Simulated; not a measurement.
# Photoconductance decay in a wafer: bulk and surface recombination modes, and iron detection by pair splitting, step by step

A worked calculation. Computed by a small Python program that keeps every step. Command: `OMP_NUM_THREADS=1 python calculate.py 3113440 3113441 out.jsonl pcd walk`. One thread of a shared host (Intel(R) Xeon(R) Processor @ 2.30GHz), about 0.01 s of CPU time with the checks. Intermediate numbers are printed to about 7 digits and carried at full precision; extremes and crossings named in words are read from the listed rows.

Both faces of the wafer have the same S; injection is low and all coefficients are constant. x runs from -W/2 to W/2.

Inputs (values chosen for the exercise, modelled on p-type silicon):
```
quantity                                   value         unit
thickness W                                  150   micrometre
diffusivity D                                 22       cm^2/s
bulk lifetime tau_b without iron            2800  microsecond
surface recombination velocity S              11         cm/s
absorption coefficient alpha                  17         1/cm
iron density [Fe]                        8.3e+10       1/cm^3
electron cross section of Fe_i           5.9e-15         cm^2
effective electron cross section of FeB  2.8e-16         cm^2
thermal velocity v_th                    1.1e+07         cm/s
boron density N_A                          8e+14       1/cm^3
storage temperature T                        300            K
```

Constants: k_B = 8.617333262e-05 eV/K.

## Newton steps for the first mode

h = S W/(2 D). Solve f(b) = b sin b - h cos b = 0 from b = (pi/2) sqrt(h/(h + pi^2/4)), with f'(b) = (1 + h) sin b + b cos b; four steps.

h = 0.00375

Steps:
```
step           b  residual f(b)
0     0.06119076  -1.008483e-06
1     0.06119900   6.769368e-11
2     0.06119900              0
3     0.06119900              0
4     0.06119900              0
```

## Decay rates of the even modes

Even modes cos(a x) obey b tan b = S W/(2 D) with b = a W/2, odd modes sin(a x) obey -b cot b = S W/(2 D); each decays at the rate 1/tau_b + D a^2.

The first four even modes: b, surface rate and decay time:
```
n       b_n  surface rate D a^2 (1/s)  decay time (microsecond)
0  0.061199              1.464835e+03              5.488540e+02
1  3.142786              3.863045e+06              2.588392e-01
2  6.283782              1.544338e+07              6.475116e-02
3  9.425176              3.474394e+07              2.878170e-02
```

## Effective lifetime

tau_eff is the decay time of the first mode. The surface time is 1/(D a^2) of that mode; shortcuts for it are W/(2 S), W^2/(pi^2 D) and their sum, whose error is sum/surface time - 1.

tau_eff = 548.8540 microsecond

surface time = 682.6707 microsecond

W/(2 S) = 681.8182 microsecond

W^2/(pi^2 D) = 1.036239 microsecond

error of the sum = 0.02691690 %

tau_eff/tau_b = 0.1960193

The surfaces are slow against diffusion, so W/(2 S) is the larger part. tau_eff is only 0.20 of tau_b, so it understates the bulk lifetime.

## Weights of the modes

Light from one face makes n(x, 0) proportional to exp(-alpha (x + W/2)). Only even modes carry the thickness average: weight c_n = [sin b/b] int n cos(a x) dx / (int cos^2(a x) dx x mean n), with int exp(-alpha (x + W/2)) cos(a x) dx = [alpha cos b (1 - E) + a sin b (1 + E)]/(alpha^2 + a^2), E = exp(-alpha W), and int cos^2 = W/2 + sin(2 b)/(2 a).

weights c_0 to c_5: 0.9999983  0.0000015  0.0000001  0.0000000  0.0000000  0.0000000

## The decay curve

Mean density = sum_n c_n exp(-t/tau_n) over 60 modes; the local decay time is -1/(d ln n/dt).

Decay:
```
t / (W^2/(pi^2 D))  t (microsecond)  mean density/start  local decay time (microsecond)
0.02                       0.020725           0.9999621                        546.7455
0.05                       0.051812           0.9999052                        547.1568
0.10                       0.103624           0.9998106                        547.5631
0.20                       0.207248           0.9996215                        548.0340
0.50                       0.518120           0.9990550                        548.6123
1.00                       1.036239           0.9981121                        548.8214
2.00                       2.072479           0.9962295                        548.8534
```

The local decay time goes from 547 to 549 microsecond against tau_eff = 549. Higher modes matter little here.

## Iron from pair splitting

Low-injection rates add: 1/tau = 1/tau_eff + v_th sigma [Fe], with sigma of FeB before and of Fe_i after the pairs are split; [Fe] = C (1/tau_after - 1/tau_before), C = 1/(v_th (sigma_i - sigma_FeB)); a 1 % change needs about [Fe] = 0.01 C/tau_eff. The value for FeB is an effective one that includes re-emission from its level.

lifetime with pairs = 481.3204 microsecond

lifetime after splitting = 138.7217 microsecond

factor C = 1.617599e+13 microsecond/cm^3

drop of the lifetime = 71.17893 %

[Fe] for a 1 % change at this tau_eff = 2.947231e+08 1/cm^3

The other recombination paths cancel in the difference of rates, but they set how large the change is: 71 % is easy to see.

## Pairs form again

Association time tau_a = 5.7e5 (T/N_A) exp(0.66 eV/(k_B T)) s with T in K and N_A in 1/cm^3 (an empirical form); the unpaired share is exp(-t/tau_a).

tau_a = 435.7796 min

time until 5 % have paired = 1341.154 s

time until 99 % have paired = 33.44732 h

Checks made by the program: Newton steps against bracketing (relative difference below 1e-10); sum of 400 weights (relative difference below 1e-10).
